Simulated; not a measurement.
# Speciation in dilute and buffered hydrofluoric acid, oxide etch rate and bath loading, step by step

A worked calculation. Computed by a small Python program that keeps every step. Command: `OMP_NUM_THREADS=1 python calculate.py 3120588 3120589 out.jsonl hfetch walk`. One thread of a shared host (Intel(R) Xeon(R) Processor @ 2.30GHz), about 0.01 s of CPU time with the checks. Intermediate numbers are printed to about 7 digits and carried at full precision; extremes and crossings named in words are read from the listed rows.

Concentrations stand for activities, NH4+ and Cl- are spectators, and water ionisation is neglected. H, F and HF2 denote the ions H+, F- and HF2-. The base temperature is 298 K.

Inputs (values chosen for the exercise, of the order of those for thermal oxide at room temperature):
```
quantity,value,unit
HF added,0.49,mol/L
NH4F added,0,mol/L
HCl added,0.022,mol/L
K1 = [H][F]/[HF],0.000749,mol/L
K2 = [HF2]/([HF][F]),3.45,L/mol
K3 = [H2F2]/[HF]^2,2.34,L/mol
rate constant of neutral HF k_a,9.7,nm L/(min mol)
rate constant of HF2 k_b,59,nm L/(min mol)
activation energy,0.41,eV
temperature error,1.5,K
oxide removed per wafer,130,nm
wafer diameter,30,cm
bath volume,20,L
wafers processed,100,-
```

Constants: k_B = 8.617333262e-05 eV/K.

## One trial

Fluoride balance: [HF] + [F] + 2 [HF2] + 2 [H2F2] = HF added + NH4F added. Acid balance: [H] + [HF] + [HF2] + 2 [H2F2] = HF added + HCl added. For a trial [H], [HF] = [H][F]/K1, and the fluoride balance is a quadratic in [F]. Take pH = 3. The residual is the left side of the acid balance less the right.

[F] = 0.1133137 mol/L

[HF] = 0.1512866 mol/L

[HF2] = 0.05914280 mol/L

[H2F2] = 0.05355707 mol/L

residual = -0.1934565 mol/L

The residual is negative, so the pH lies below 3.

## Bisection in pH

Ten halvings of the interval from -1 to 7; a positive residual moves the lower end up.

Steps:
```
step,low,high,trial pH,residual (mol/L)
1,-1.000000,7.0,3.000000,-1.934565e-01
2,-1.000000,3.0,1.000000,7.486185e-02
3,1.000000,3.0,2.000000,-4.109680e-02
4,1.000000,2.0,1.500000,-1.162146e-04
5,1.000000,1.5,1.250000,2.869150e-02
6,1.250000,1.5,1.375000,1.281643e-02
7,1.375000,1.5,1.437500,6.052952e-03
8,1.437500,1.5,1.468750,2.902116e-03
9,1.468750,1.5,1.484375,1.377349e-03
10,1.484375,1.5,1.492188,6.267844e-04
```

## Equilibrium

The root is refined to 1e-13 in pH = -log10 [H].

pH = 1.498773

[F] = 0.005420469 mol/L

[HF] = 0.2294997 mol/L

[HF2] = 0.004291787 mol/L

[H2F2] = 0.1232481 mol/L

The largest share of the fluorine, 50 %, is in the dimer.

## Etch rate

Rate = k_a ([HF] + 2 [H2F2]) + k_b [HF2], an empirical two-term form. Time = oxide/rate; a temperature error changes the rate by exp((E_a/k_B)(1/298 - 1/(298 + error))) - 1.

etch rate = 4.870376 nm/min

share of HF2 in the rate = 5.199094 %

etch time = 1601.519 s

rate change from the temperature error = 8.324700 %

## Trading HF for NH4F at fixed fluoride

Total fluoride is held at HF + NH4F added, without HCl; x is the share added as HF.

Against x:
```
x,pH,[F] (mol/L),[HF] (mol/L),[HF2] (mol/L),rate (nm/min)
0.05,4.805577,0.4508651,0.0094186,0.01465055,0.959770
0.15,4.224285,0.3774137,0.0300643,0.03914600,2.642269
0.30,3.762910,0.2805783,0.0646639,0.06259437,4.510128
0.40,3.527389,0.2250396,0.0892047,0.06925735,5.312707
0.50,3.313819,0.1761207,0.1141588,0.06936479,5.791475
0.60,3.106339,0.1330002,0.1390053,0.06378266,5.988692
0.75,2.770570,0.0773980,0.1752580,0.04679797,5.855439
0.90,2.301925,0.0313710,0.2089880,0.02261874,5.344404
1.00,1.760530,0.0097526,0.2260011,0.00760417,4.959525
```

[HF2] is largest at x = 0.5 and the rate at x = 0.6 among these rows; HF2 needs both HF and F. At its best the mixture etches 1.21 times as fast as HF alone.

## Bath loading

Loading: SiO2 + 6 HF -> 2 H + SiF6(2-) + 2 H2O. With y mol/L of oxide dissolved, 6 y of fluoride is bound and 4 y of acid is used up: the balances use fluoride - 6 y and acid - 4 y. y = wafers x area x thickness x 0.03745 mol/cm^3/volume, one face of each wafer.

oxide dissolved y = 1.720670 mmol/L

pH after loading = 1.465117

rate after loading = 4.758172 nm/min

change of the rate = -2.303813 %

Checks made by the program: charge balance [H] + [NH4] = [F] + [HF2] + [Cl] (relative difference below 1e-10).
